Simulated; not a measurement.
# From temperature above which the surface stays bare back to total pressure p

Model: silicon, its oxide and volatile SiO: active and passive oxidation, oxide removal in vacuum and hydrogen. Computed by a small Python program. Command: `OMP_NUM_THREADS=1 python calculate.py 3011756 3011757 out.jsonl sioeq inv`. One thread of a shared host (Intel(R) Xeon(R) Processor @ 2.30GHz), about 0.01 s of CPU time with the checks.

Ideal gases, pure solids, standard pressure 1e5 Pa; N_Si = 49.9 atoms/nm^3, N_ox = 22.1 SiO2/nm^3, masses SiO 44.085 u and O2 31.998 u.

Inputs (values chosen for the exercise, modelled on the Si-O-H system):
```
quantity                                            value       unit
dH of Si + SiO2 -> 2 SiO(g)                         684.7     kJ/mol
dS of Si + SiO2 -> 2 SiO(g)                           330  J/(mol K)
temperature T                                        1220          K
oxidant fraction y                                    120        ppm
gas diffusivity of the oxidant at 273 K and 1e5 Pa   0.88     cm^2/s
diffusivity ratio D(SiO)/D(oxidant)                  0.77          -
boundary layer delta                                  1.6         cm
```

Ambient: H2O in hydrogen.

Constants: R = 8.314462618 J/(mol K); k_B = 1.380649e-23 J/K.

Method:
- At the Si/SiO2 contact p_eq(SiO) = 1e5 Pa x exp[-(dH - T dS)/(2 R T)].
- Wagner's model: across one boundary layer the oxidant flows in and SiO out, Si + H2O -> SiO + H2, so p_SiO(surface) = p_ox/ratio of diffusivities. Oxide forms when this reaches p_eq: p_c = [D(SiO)/D(ox)] p_eq. D = D0 (T/273)^1.75 (1e5/p); etch rate when active = D p_ox/(delta k_B T N_Si). The oxidant pressure at the surface is taken as zero.
- p_ox = y p.

Task: A run gave the result below. Find the total pressure p, known to lie between 83000 and 170000 Pa.

temperature above which the surface stays bare = 1443.412 K

Result:

Each step takes the trial c = (a f_b - b f_a)/(f_b - f_a), f being the result less the target and a, b, c the logarithms of the listed values; c replaces end b, the old b replaces a if the sign of f changed, and otherwise f_a is halved.

Scan of the range:
```
total pressure p (Pa)  temperature above which the surface stays bare (K)
83000                                                             1429.80
93500                                                             1435.74
105000                                                            1441.57
119000                                                            1447.91
134000                                                            1453.98
151000                                                            1460.14
170000                                                            1466.30
```

False position (Illinois rule, in the logarithm of the input) inside the bracket:
```
step   end a   end b   trial  temperature above which the surface stays bare (K)
1     105000  119000  108888                                             1443.41
2     119000  108888  108901                                             1443.41
3     119000  108901  108901                                             1443.41
4     108901  108901  108901                                             1443.41
```

Temperature above which the surface stays bare rises at every point of a 13-point scan of the range (every second point is shown), so one value fits; it is bracketed by 105000 and 119000. Answer: total pressure p = 108900 Pa.
